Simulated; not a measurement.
## Capacitances from the charging energies

Question. A double dot with total capacitances C1, C2 and mutual capacitance Cm has EC1 = q^2 C2/(C1 C2 - Cm^2), EC2 = q^2 C1/(C1 C2 - Cm^2), ECm = q^2 Cm/(C1 C2 - Cm^2). Find C1, C2 and Cm.

Constants: q = 1.602176634e-19 C. Results are converted to the units shown.

EC1, EC2 and ECm (meV): [4.1245296, 5.6811188, 0.61860752]

Solution. The capacitance matrix is q^2 times the inverse of the energy matrix.

C1 = 39.5 aF
C2 = 28.7 aF
Cm = 4.30 aF

A small program, about 0.01 s, one thread, Intel Xeon 2.30GHz (shared host): `OMP_NUM_THREADS=1 python calculate.py 2470038 2470039 out.jsonl`
